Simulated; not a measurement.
Worked calculation: mobility limited by charged threading dislocations. Computed by a small Python program that keeps every step. Command: `OMP_NUM_THREADS=1 python calculate.py 3019056 3019057 out.jsonl disl walk`. One thread of a shared host (Intel(R) Xeon(R) Processor @ 2.30GHz), about 0.01 s of CPU time with the checks. Intermediate numbers are printed to about 7 digits and carried at full precision; extremes and crossings named in words are read from the listed rows.

Parallel lines trap electrons, one site every c, and the current flows across them. Donors are taken as fully ionised and statistics as non-degenerate; SI units, mass times m_0.

Inputs (values chosen for the exercise, modelled on GaN):
```
quantity                                  value        unit
effective mass m                            0.2         m_0
permittivity eps                            9.7           -
site spacing c along the line             5.185    angstrom
largest filling f_0                         0.5           -
acceptor level E_t below the band edge      1.4          eV
dislocation density N_dis               7.2e+08      1/cm^2
donor density N                         8.9e+16      1/cm^3
lattice mobility at 300 K                  1400  cm^2/(V s)
temperature T                               350           K
```

Band: parabolic. Filling of the line: limited by its own charge.

Constants: m_0 = 9.1093837015e-31 kg; k_B = 1.380649e-23 J/K; hbar = 1.054571817e-34 J s; e^2/(4 pi eps_0) = 14.39964548 eV angstrom; k_B = 8.617333262e-05 eV/K; eps_0 = 8.8541878128e-12 F/m; e = 1.602176634e-19 C.

## Line charge and screening

Filling f solves f = min(f_0, f*), where f* makes the line potential equal the available energy: (e^2 f/(4 pi eps eps_0 c)) (2 ln(R/r_0) - 1) = E_t - k_B T ln(N_c/N), R = sqrt(f/(pi c N)) the Read radius, r_0 = c/f, N_c = 2 (m k_B T/(2 pi hbar^2))^(3/2). Free electrons n = N - f N_dis/c; screening length lambda = sqrt(eps eps_0 k_B T/(e^2 n)).

filling f = 0.5

Read radius R = 58.72739 nm

free electrons n = 8.205689e+16 1/cm^3

screening length lambda = 14.03680 nm

share of electrons trapped = 7.801242 %

The depleted cylinders cover 7.8 % of the area; the mean distance between lines is 373 nm. Caution: the Read radius sqrt(f/(pi c N)) exceeds three screening lengths: the line potential is not weak, and the Born approximation overstates the scattering, possibly several times.

## Dislocation scattering

tau(k) = hbar^3 (eps eps_0)^2 c^2 (1 + 4 lambda^2 k^2)^(3/2)/(N_dis m e^4 f^2 lambda^4), k the wave number across the lines; mu_dis = (e/m) int x tau exp(-x) dx with x = hbar^2 k^2/(2 m k_B T), 160 Gauss-Legendre points in sqrt(x) from 0 to sqrt(32). Closed form for lambda k >> 1: mu = 30 sqrt(2 pi) (eps eps_0)^2 c^2 (k_B T)^(3/2)/(N_dis e^3 f^2 lambda sqrt(m)).

tau at x = 1 = 391.0910 fs

dislocation mobility = 11348.32 cm^2/(V s)

closed form = 11293.94 cm^2/(V s)

The closed form is 99.5 % of the integral.

## Total mobility

Other processes: Brooks-Herring mobility of a classical gas, mu_I = 128 sqrt(2 pi) (eps eps_0)^2 (k_B T)^(3/2)/(N e^3 sqrt(m) [ln(1 + b) - b/(1 + b)]), b = 24 m k_B T lambda^2/hbar^2; lattice mobility times (T/300 K)^(-2); Matthiessen's rule.

impurity mobility = 10320.40 cm^2/(V s)

lattice mobility = 1028.571 cm^2/(V s)

total mobility = 864.1277 cm^2/(V s)

resistivity = 0.08802309 ohm cm

Dislocations hold 8 % of 1/mu, impurities 8 % and the lattice 84 %. Dislocation and lattice-plus-impurity scattering would be equal at N_dis = 8.7e9 per cm^2 if n and f stayed as they are.

Checks made by the program: relaxation time against the angular integral of the screened line potential (relative difference below 1e-10).
